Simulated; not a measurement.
# Capacitances from the charging energies

Problem. A double dot with total capacitances C1, C2 and mutual capacitance Cm has EC1 = q^2 C2/(C1 C2 - Cm^2), EC2 = q^2 C1/(C1 C2 - Cm^2), ECm = q^2 Cm/(C1 C2 - Cm^2). Find C1, C2 and Cm.

Constants: q = 1.602176634e-19 C. Results are converted to the units shown.

EC1, EC2 and ECm (meV): 19.460949  12.085206  1.7388786

Solution. The capacitance matrix is q^2 times the inverse of the energy matrix.

C1 = 8.34 aF
C2 = 13.4 aF
Cm = 1.20 aF

A small program, about 0.01 s, one thread, Intel Xeon 2.30GHz (shared host): `OMP_NUM_THREADS=1 python calculate.py 2470119 2470120 out.jsonl`
